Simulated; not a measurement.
Worked calculation: sublimation growth of silicon carbide: vapour species, transport through an inert gas, growth rate and heat balance. Computed by a small Python program that keeps every step. Command: `OMP_NUM_THREADS=1 python calculate.py 3121268 3121269 out.jsonl pvt walk`. One thread of a shared host (Intel(R) Xeon(R) Processor @ 2.30GHz), about 0.01 s of CPU time with the checks. Intermediate numbers are printed to about 6 digits and carried at full precision; extremes and crossings named in words are read from the listed rows.

One-dimensional transport from source to seed; both surfaces are in equilibrium with SiC and carbon. Silicon is in excess in the vapour, so the carbon flux sets the growth. Molar volume of SiC 12.47 cm^3/mol; masses 28.09, 68.18 and 52.11 g/mol for Si, Si2C and SiC2.

Inputs (values chosen for the exercise, of the order of those over SiC in contact with graphite):
```
quantity                             value      unit
A(Si)                                12.81         -
B(Si)                                27540         K
A(Si2C)                              14.85         -
B(Si2C)                              34140         K
A(SiC2)                              15.04         -
B(SiC2)                              34070         K
seed temperature T                    2430         K
source less seed temperature            93         K
gap L                                  1.9        cm
inert gas pressure p                   790        Pa
diffusivity at 273 K and 1e5 Pa       0.13    cm^2/s
temperature exponent of D             1.82         -
sticking coefficient alpha            0.85         -
thermal conductivity of the crystal   0.25  W/(cm K)
heat released per mole of SiC          612    kJ/mol
boule length                           1.9        cm
```

Constants: k_B = 1.380649e-23 J/K; u = 1.6605390666e-27 kg; N_A = 6.02214076e+23 1/mol.

## Vapour at seed and source

log10(p_i/Pa) = A_i - B_i/T. Si/C = (p_Si + 2 p_Si2C + p_SiC2)/(p_Si2C + 2 p_SiC2); the carbon carried is p_Si2C + 2 p_SiC2.

pressures at the seed (Pa): Si 29.9686, Si2C 6.3185, SiC2 10.4574

pressures at the source (Pa): Si 78.4194, Si2C 20.8204, SiC2 34.3744

Si/C in the vapour at the seed = 1.94846

total at the source = 133.614 Pa

ratio of carbon carried, source over seed = 3.28895

Si is the main species at the seed.

## Transport and growth rate

D = D0 (T_m/273)^n (1e5/p) at the mean temperature T_m. Flux of species i: J_i = (p_source - p_seed)/(R_d + R_i), R_d = k_B T_m L/D, R_i = 2 sqrt(2 pi m_i k_B T_m)/alpha for the two surfaces. Growth rate = (J_Si2C + 2 J_SiC2) V_m/N_A. Excess silicon = (J_Si + 2 J_Si2C + J_SiC2)/(J_Si2C + 2 J_SiC2) - 1.

D = 910.513 cm^2/s

R_d/R_i for SiC2 = 22.2404

fluxes (1/(cm^2 s)): Si 6.57364e+17, Si2C 1.93310e+17, SiC2 3.20786e+17

growth rate = 0.622363 mm/h

excess silicon per SiC grown = 0.634685

time for the boule at this rate = 30.5288 h

Diffusion through the gas limits the rate. These fluxes carry 0.63 silicon atoms per SiC beyond what growth needs; they must escape or react with the walls, and the source is left rich in carbon.

## Self-heating of the growth face

The heat of growth q = rate x heat/V_m must flow back through the boule and raises its face by q h/k. With the back of the boule held at T, the face sits at T + x where x = q(T + x, dT - x) h/k; other heat flows are left out.

heat of growth at the first rate = 0.848449 W/cm^2

rise of the face x = 6.21230 K

rate with self-heating = 0.599592 mm/h

loss of rate = 3.65867 %

## Pressure as the throttle

The formulas are those given above.

Against the inert gas pressure:
```
p (Pa)   D (cm^2/s)  R_d/R_i for SiC2  rate (mm/h)
10      7.19305e+04       2.81524e-01  1.10373e+01
30      2.39768e+04       8.44572e-01  7.72044e+00
100     7.19305e+03       2.81524e+00  3.76444e+00
300     2.39768e+03       8.44572e+00  1.52811e+00
1000    7.19305e+02       2.81524e+01  4.96293e-01
3000    2.39768e+02       8.44572e+01  1.69430e-01
10000   7.19305e+01       2.81524e+02  5.12628e-02
30000   2.39768e+01       8.44572e+02  1.71294e-02
80000   8.99131e+00       2.25219e+03  6.42842e-03
```

The exponent d ln(rate)/d ln p is -0.33 between the first rows and -1.00 between the last; R_d equals R_i at p = 36 Pa. At 8e4 Pa the rate is 0.013 of that at 1000 Pa, which is why a high pressure can hold growth back during heat-up. Rows with p below a few times 130 Pa, the vapour pressure of the source, are outside the dilute model.

Checks made by the program: small-dT limit of the rate against the derivative of the pressures (relative difference 6e-06).
